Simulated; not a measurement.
# Worked calculation: p-channel MOS with a buried SiGe layer: buried and surface channels

A small program, `OMP_NUM_THREADS=1 python calculate.py 2042114 2042115 out.jsonl`; Intel Xeon 2.30GHz, shared host, one thread, about 0.02 s. Printed values are rounded.

Gate, insulator, undoped silicon cap (tc), undoped SiGe layer (tw), n-type body with full ionisation. One permittivity for all semiconductor layers. u is the upward band bending at the top of the SiGe layer, where the buried holes p2 sit as a sheet; the surface holes p1 sit at the insulator. Each sheet is one two-dimensional band: p = D Vt ln(1 + exp(eta)), D = m m0 q/(pi hbar^2). E0 = Eg - Vt ln(Nc/Nd) is the height of the Fermi level above the valence edge in the neutral body. Cox = eps0 eox/tox.

Parameters, values chosen for the exercise; band and dielectric values close to those of silicon:
- T = 350 K (temperature)
- Eg = 1.13 eV (band gap)
- eps_r = 11.6 (relative permittivity)
- Nc = 3.59e19 cm^-3 (conduction-band density of states at T)
- eox = 3.9 (relative permittivity of the gate insulator (close to silicon dioxide))
- tox = 1.2 nm (insulator thickness)
- Nd = 3e17 cm^-3 (donor density of the body below the channel)
- Vfb = 0.26 V (flat-band voltage)
- x = 0.19 (germanium fraction of the buried layer)
- kv = 0.82 eV (valence-band offset per unit of x)
- tc = 3.5 nm (silicon cap thickness)
- tw = 9.3 nm (thickness of the SiGe layer)
- m1 = 0.57 m0 (density-of-states mass of holes at the surface)
- m2 = 0.23 m0 (density-of-states mass of holes in the SiGe)
- u1 = 57 cm^2/(V s) (hole mobility at the surface)
- u2 = 150 cm^2/(V s) (hole mobility in the SiGe)
- Eq = 0.06 eV (quantisation energy, taken equal in both channels)
- Vg = -1.45 V (gate voltage)

Constants: q = 1.602176634e-19 C, kB = 1.380649e-23 J/K, hbar = 1.054571817e-34 J s, m0 = 9.1093837015e-31 kg, Vt = kB T/q, eps0 = 8.8541878128e-14 F/cm where lengths are in cm. Results are converted to the units shown.

Range of the model: Fixed quantisation energies and sheet charges are rough: real levels rise with the field, and thin caps let the two channels merge.

## Starting value

u = 0.87 V.

u at the start = 0.87 V

## Iteration 1: new u

Depletion below the SiGe: u - Vt = q Nd W^2/(2 eps0 eps_r) + q Nd W tw/(eps0 eps_r); N_dep = Nd W; eta2 = (u + kv x - Eq - E0)/Vt; us = u + q (N_dep + p2) tc/(eps0 eps_r); eta1 = (us - Eq - E0)/Vt; Vg = Vfb - us - q (N_dep + p1 + p2)/Cox. Newton step u(new) = u - (Vg(u) - Vg)/s, s = dVg/du by central differences over 1e-6 V.

W = 51.32772 nm
N_dep = 1.539831e12 cm^-2
p2 = 1.207850e12 cm^-2
us = 1.020016 V
p1 = 2.552979e12 cm^-2
Vg(u) = -1.055143 V
s = -16.01480
u after iteration 1 = 0.8946558 V

## Iteration 2: new u

As before.

W = 52.19058 nm
N_dep = 1.565717e12 cm^-2
p2 = 2.246571e12 cm^-2
us = 1.102797 V
p1 = 1.460468e13 cm^-2
Vg(u) = -1.868204 V
s = -51.61211
u after iteration 2 = 0.8865529 V

## Iteration 3: new u

As before.

W = 51.90835 nm
N_dep = 1.557251e12 cm^-2
p2 = 1.852715e12 cm^-2
us = 1.072728 V
p1 = 8.895293e12 cm^-2
Vg(u) = -1.497852 V
s = -39.40460
u after iteration 3 = 0.8853386 V

## Course of the iteration

Stop when the step is below 1e-10 V, or after 40 iterations.

Course of the iteration:

| iteration | u before the step (V) | step (V) |
|---|---|---|
| 1 | 0.87 | 0.0247 |
| 2 | 0.8946558 | -8.10e-3 |
| 3 | 0.8865529 | -1.21e-3 |
| 4 | 0.8853386 | -3.21e-5 |
| 5 | 0.8853064 | -2.26e-8 |
| 6 | 0.8853064 | -1.11e-14 |

Converged in 6 iterations.

## Hole sheets and mean mobility

converged u = 0.8853064 V

Depletion below the SiGe: u - Vt = q Nd W^2/(2 eps0 eps_r) + q Nd W tw/(eps0 eps_r); N_dep = Nd W; eta2 = (u + kv x - Eq - E0)/Vt; us = u + q (N_dep + p2) tc/(eps0 eps_r); eta1 = (us - Eq - E0)/Vt; Vg = Vfb - us - q (N_dep + p1 + p2)/Cox. Share p2/(p1 + p2); mean mobility (u1 p1 + u2 p2)/(p1 + p2); field in the cap q (N_dep + p2)/(eps0 eps_r).

p2 = 1.796759e12 cm^-2
p1 = 8.171643e12 cm^-2
share in the SiGe = 18.02455 %
mean mobility = 73.76283 cm^2/(V s)
field in the cap = 0.5229966 MV/cm
drop across the cap = 0.1830488 V

The drop across the cap is 1.17 of the offset kv x = 0.156 eV, so the surface is the deeper well for holes.
